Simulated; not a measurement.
# Image-sensor pixel with a pinned photodiode, signal and noise, step by step

A small program, about 0.01 s, one thread, Intel Xeon 2.30GHz (shared host): `OMP_NUM_THREADS=1 python calculate.py 2630028 2630029 out.jsonl` Printed values are rounded.

A buried n layer between a heavily doped p+ surface layer and a p layer is emptied into a floating diffusion, read through a source follower with correlated double sampling (reset noise cancelled). One-dimensional abrupt junctions; no blooming, lag or crosstalk.

Parameters, values chosen for the exercise; material values close to those of silicon: temperature T = 300 K; band gap Eg = 1.12 eV; relative permittivity of the semiconductor eps_r = 11.6; conduction-band density of states at T Nc = 2.83e19 cm^-3; valence-band density of states at T Nv = 2.65e19 cm^-3; photodiode area A = 4.7 um^2; doping of the buried n layer Nn = 9.3e16 cm^-3; thickness of that layer a = 210 nm; doping of the p layer below Np = 3e15 cm^-3; built-in voltage Vb = 0.8 V; floating-diffusion capacitance Cf = 2.9 fF; usable swing of the floating diffusion dV = 0.9 V; source-follower gain As = 0.87; read noise at the output vn = 190 uV; absorption coefficient (light near 940 nm) al = 0.0171 1/um; optical loss before the silicon Rf = 0.1; dead layer x1 = 0.1 um; depth of collection x2 = 6 um; generation lifetime tg = 0.011 s; depleted depth Wd = 1.4 um; diffusion dark flux per ni^2 Jd = 5.3e6 x 1e-20 cm^4/s; gain non-uniformity pr = 0.4 %; exposure ti = 10 ms; photons on the photodiode per exposure Ph = 3600.

Constants: q = 1.602176634e-19 C, kB = 1.380649e-23 J/K, Vt = kB T/q, eps0 = 8.8541878128e-14 F/cm where lengths are in cm. Results are converted to the units shown.

## Pinning voltage and diode capacity

With k = 1 + Nn/Np, the two depletion regions meet at depth x = a sqrt(k)/(1 + sqrt(k)) from the p+ side; pinning voltage Vp = q Nn x^2/(2 eps0 eps_r) - Vb. Electrons in the diode at zero bias: Nn A [a - x0 (1 + 1/sqrt(k))], x0 = sqrt(2 eps0 eps_r Vb/(q Nn)).

k = 32
x = 178.4536 nm
Vp = 1.509974 V
diode capacity = 37772.62 electrons

## Full well, conversion gain and read noise

Floating-diffusion limit Cf dV/q; full well FW is the smaller of the two; conversion gain CG = q As/Cf; read noise in electrons vn/CG. Reset noise sqrt(kB T Cf)/q is listed for comparison.

floating-diffusion limit = 16290.34 electrons
FW = 16290.34 electrons
CG = 48.06530 uV/electron
read noise = 3.952956 electrons
reset noise = 21.63171 electrons

The floating diffusion limits the full well. Without double sampling the reset noise would be 5.47 times the read noise.

## Quantum efficiency and dark current

QE = (1 - Rf)[exp(-al x1) - exp(-al x2)]. ni = sqrt(Nc Nv) exp(-Eg/(2 Vt)), Eg in volts; dark rates ni Wd A/tg (generation) and Jd ni^2 A (diffusion).

QE = 0.08622321
ni = 1.071347e10 cm^-3
generation rate = 6.408604 electrons/s
diffusion rate = 0.2859132 electrons/s

Of the light that enters, 0.17 % is lost in the dead layer and 90 % passes the collecting depth.

## Noise budget

Signal S = QE Ph; variance = S + dark rate x ti + (read noise)^2 + (pr S)^2; SNR = 20 log10(S/noise); dynamic range 20 log10(FW/noise at S = 0).

S = 310.4035 electrons
variances (electrons^2): photon shot 310.4035, dark shot 0.06694517, read 15.62586, non-uniformity 1.541606
noise = 18.10077 electrons
SNR = 24.68459 dB
dynamic range = 72.28160 dB

The largest part, 94.7 % of the variance, is photon shot noise.
